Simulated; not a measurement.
Ellingham lines: oxide stability, oxygen pressures, gas ratios and reactions at interfaces: one step, computed by a small program.

dG = dH - T dS with constant dH and dS, pure solids at unit activity unless said otherwise, pressures in bar. The gas reaction is 2 H2 + O2 -> 2 H2O. Melting, changes of phase, lower oxides and carbides, which would bend or add lines, are left out.

Question. The gas buffer. log10 p(O2) of the gas = dG_gas/(R T ln 10) - 2 log10(ratio); an oxide is in equilibrium with the ratio log10 r* = (dG_gas - dG_oxide)/(2 R T ln 10).

Inputs (values chosen for the exercise, modelled on Cr2O3 (oxide 1) and SiO2 (oxide 2)):

| quantity | value | unit |
|---|---|---|
| dH of the gas reaction | -492 | kJ/mol O2 |
| dS of the gas reaction | -110 | J/(mol K) |
| temperature T | 1050 | K |
| gas ratio supplied, reducing over oxidising | 36000 | - |

Reactions per mole of O2: 4/3 Cr + O2 -> oxide 1; Si + O2 -> oxide 2. Gas buffer: H2/H2O.

dG of oxide 1 = -570.95 kJ/mol O2

dG of oxide 2 = -726.05 kJ/mol O2

Constants: R = 8.314462618 J/(mol K).

Give: dG of the gas reaction; log10 p(O2) of the gas; log10 r* of oxide 1; log10 r* of oxide 2.

Answer.

dG of the gas reaction = -376.5 kJ/mol O2

log10 p(O2) of the gas = -27.842

log10 r* of oxide 1 = 4.8366

log10 r* of oxide 2 = 8.6944
